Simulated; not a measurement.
Changing the oxidant fraction y: silicon, its oxide and volatile SiO: active and passive oxidation, oxide removal in vacuum and hydrogen. Computed by a small Python program. Command: `OMP_NUM_THREADS=1 python calculate.py 3025642 3025643 out.jsonl sioeq sweep`. One thread of a shared host (Intel(R) Xeon(R) Processor @ 2.30GHz), about 0.01 s of CPU time with the checks.

Ideal gases, pure solids, standard pressure 1e5 Pa; N_Si = 49.9 atoms/nm^3, N_ox = 22.1 SiO2/nm^3, masses SiO 44.085 u and O2 31.998 u.

Inputs (values chosen for the exercise, modelled on the Si-O-H system):
```
quantity                              value       unit
dH of Si + SiO2 -> 2 SiO(g)           690.8     kJ/mol
dS of Si + SiO2 -> 2 SiO(g)             330  J/(mol K)
temperature T                          1180          K
total pressure p                          1         Pa
sticking coefficient s                0.017          -
evaporation coefficient alpha of SiO  0.084          -
```

Ambient: O2 at low pressure (molecular flow).

Constants: R = 8.314462618 J/(mol K); u = 1.6605390666e-27 kg; k_B = 1.380649e-23 J/K.

Method:
- At the Si/SiO2 contact p_eq(SiO) = 1e5 Pa x exp[-(dH - T dS)/(2 R T)].
- Molecular flow: each O2 that sticks makes two SiO. The surface stays bare (active) while 2 s p_ox/sqrt(M_O2) < alpha p_eq/sqrt(M_SiO), so p_c = alpha p_eq sqrt(M_O2/M_SiO)/(2 s). Etch rate when active = 2 s x flux of O2/N_Si.
- p_ox = y p.

One run for each value; columns: (1) oxidant fraction y (ppm); (2) temperature above which the surface stays bare (K); (3) etch rate at min(p_ox, p_c) (nm/min); (4) p_ox/p_c:
```
(1)       (2)         (3)         (4)
0.67    896.9  3.7140e-04  1.4918e-05
2.8     925.5  1.5521e-03  6.2344e-05
12      956.5  6.6520e-03  2.6719e-04
48      988.0  2.6608e-02  1.0688e-03
200    1022.7  1.1087e-01  4.4531e-03
830    1059.8  4.6010e-01  1.8481e-02
3500   1100.2  1.9402e+00  7.7930e-02
14000  1142.2  7.7607e+00  3.1172e-01
60000  1189.8  2.4896e+01  1.3359e+00
```

Over the rows, temperature above which the surface stays bare (K) rises from 897 to 1190 (exponent d ln y / d ln x 0.022 between the first rows and 0.028 between the last); etch rate at min(p_ox, p_c) (nm/min) rises from 3.71e-4 to 24.9 (exponent d ln y / d ln x 1.0 between the first rows and 0.80 between the last); p_ox/p_c rises from 1.49e-5 to 1.34 (exponent d ln y / d ln x about 1.0 throughout). At the low end the exponent of etch rate at min(p_ox, p_c) is 1.00, close to 1: supply-limited etching. Each decade of oxidant costs about 59 K in bake temperature on average, more at the hot end.

Caution (rows 60000): near the boundary oxide covers the surface in patches, and roughening and pitting are worst.
